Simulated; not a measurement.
Image-sensor pixel with a pinned photodiode, signal and noise: one step of the calculation.

A buried n layer between a heavily doped p+ surface layer and a p layer is emptied into a floating diffusion, read through a source follower with correlated double sampling (reset noise cancelled). One-dimensional abrupt junctions; no blooming, lag or crosstalk.

Question. Pinning voltage and diode capacity. With k = 1 + Nn/Np, the two depletion regions meet at depth x = a sqrt(k)/(1 + sqrt(k)) from the p+ side; pinning voltage Vp = q Nn x^2/(2 eps0 eps_r) - Vb. Electrons in the diode at zero bias: Nn A [a - x0 (1 + 1/sqrt(k))], x0 = sqrt(2 eps0 eps_r Vb/(q Nn)).

Inputs (values chosen for the exercise); material values close to those of silicon: relative permittivity of the semiconductor eps_r = 11.5; photodiode area A = 0.65 um^2; doping of the buried n layer Nn = 1.2e17 cm^-3; thickness of that layer a = 190 nm; doping of the p layer below Np = 1.8e16 cm^-3; built-in voltage Vb = 0.8 V.

Constants: q = 1.602176634e-19 C, eps0 = 8.8541878128e-14 F/cm where lengths are in cm. Results are converted to the units shown.

Give: k; x; Vp; diode capacity.

Answer.

k = 7.6667
x = 139.59 nm
Vp = 1.0395 V
diode capacity = 5046.7 electrons

A small program, about 0.01 s, one thread, Intel Xeon 2.30GHz (shared host): `OMP_NUM_THREADS=1 python calculate.py 2630011 2630012 out.jsonl`
